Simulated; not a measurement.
# Changing the effective mass m

Model: scattering rates of a carrier in a spherical band by Fermi's golden rule. Computed by a small Python program. Command: `OMP_NUM_THREADS=1 python calculate.py 3020372 3020373 out.jsonl scatter sweep`. One thread of a shared host (Intel(R) Xeon(R) Processor @ 2.30GHz), about 0.02 s of CPU time with the checks.

For isotropic or elastic processes the rate listed is the momentum relaxation rate; for polar optical scattering the out-scattering rate W and the momentum rate W (1 - (k'/k) <cos>) differ. Transfer to upper valleys is left out, so total rates above their minima (about 0.3 eV in GaAs) are too low.

Inputs (values chosen for the exercise, for a model polar semiconductor):
```
quantity                               value    unit
non-parabolicity alpha                  0.22    1/eV
static permittivity eps_s               11.1       -
high-frequency permittivity eps_inf     9.16       -
density rho                             3460  kg/m^3
sound velocity v_l                      8270     m/s
acoustic deformation potential D_A       4.2      eV
optical phonon energy hbar w            88.5     meV
piezoelectric coupling K               0.097       -
ionised impurity density N_I         8.6e+16  1/cm^3
temperature T                            250       K
carrier energy E                          71     meV
neutral impurity density N_n           6e+15  1/cm^3
```

Crystal: polar. Band: Kane. Impurity formula: Brooks-Herring. Further scattering: neutral impurities.

Constants: k_B = 8.617333262e-05 eV/K; eps_0 = 8.8541878128e-12 F/m; k_B = 1.380649e-23 J/K; e = 1.602176634e-19 C; hbar = 1.054571817e-34 J s; m_0 = 9.1093837015e-31 kg; hbar = 6.582119569e-16 eV s.

Method:
- Phonon occupation N_q = 1/(exp(hbar w/(k_B T)) - 1).
- Debye screening by free carriers of density N_I: L_s = sqrt(eps_s eps_0 k_B T/(e^2 N_I)).
- Kane band: hbar^2 k^2/(2 m) = E (1 + alpha E), speed v = hbar k/(m (1 + 2 alpha E)), states per spin, volume and energy g(E) = m k (1 + 2 alpha E)/(2 pi^2 hbar^2); overlap factors are set to 1. Masses are multiplied by m_0 and all formulas are in SI units.
- Acoustic deformation potential (elastic, equipartition, absorption and emission together): 1/tau = 2 pi k_B T D_A^2 g(E)/(hbar rho v_l^2).
- Singly charged impurities, momentum relaxation: 1/tau = N_I e^4 m (1 + 2 alpha E) Phi/(8 pi (eps_s eps_0)^2 hbar^3 k^3), with alpha = 0 for a parabolic band.
- Brooks-Herring: Phi = ln(1 + b) - b/(1 + b), b = 4 k^2 L_s^2.
- Polar optical, unscreened: W = e^2 w (1/eps_inf - 1/eps_s) m (1 + 2 alpha E') ln|(k + k')/(k - k')| / (4 pi eps_0 hbar^2 k), times N_q for absorption (E' = E + hbar w) and N_q + 1 for emission (E' = E - hbar w > 0), with alpha = 0 for a parabolic band; mean cosine of the angle <cos> = (k^2 + k'^2)/(2 k k') - 1/ln|(k + k')/(k - k')|.
- Momentum rate of a polar process: W (1 - (k'/k) <cos>).
- Piezoelectric (elastic, unscreened, momentum relaxation): 1/tau = e^2 K^2 k_B T m (1 + 2 alpha E)/(2 pi eps_s eps_0 hbar^3 k), with alpha = 0 for a parabolic band.
- Neutral impurities (Erginsoy): 1/tau = 20 N_n a_B hbar/m, a_B = 4 pi eps_s eps_0 hbar^2/(m e^2).
- Rates add: 1/tau_m is the sum, and the mean free path is v tau_m.

One run for each value; columns: (1) effective mass m (m_0); (2) acoustic rate (1/s); (3) ionised-impurity rate (1/s); (4) momentum relaxation time tau_m (fs); (5) mean free path (nm):
```
(1)          (2)        (3)    (4)    (5)
0.077  4.950e+10  9.102e+11  378.8  210.9
0.100  7.326e+10  8.569e+11  478.0  233.4
0.140  1.214e+11  7.878e+11  576.4  237.9
0.200  2.072e+11  7.158e+11  618.7  213.7
0.270  3.250e+11  6.573e+11  601.4  178.8
0.370  5.214e+11  5.985e+11  542.0  137.6
0.500  8.191e+11  5.453e+11  460.7  100.6
0.690  1.328e+12  4.919e+11  364.2   67.7
```

What does the table show, and why?

Over the rows, acoustic rate (1/s) rises from 4.95e10 to 1.33e12 (exponent d ln y / d ln x about 1.5 throughout); ionised-impurity rate (1/s) falls from 9.10e11 to 4.92e11 (exponent d ln y / d ln x -0.23 between the first rows and -0.32 between the last); momentum relaxation time tau_m (fs) goes from 379 through a maximum among these rows, 619 at 0.200, to 364. The exponent of acoustic rate stays at 1.5: g(E) scales as m^(3/2).

Caution (all rows): Erginsoy's formula holds for k a_B below about 0.5 and for dopants that stay neutral, which means low temperature; elsewhere it is only a rough constant rate. Caution (rows 0.690): k times the effective Bohr radius is below 1, so the Born approximation behind the Brooks-Herring rate is rough.

Extremes, crossings and ranges named in words are read from the listed rows.
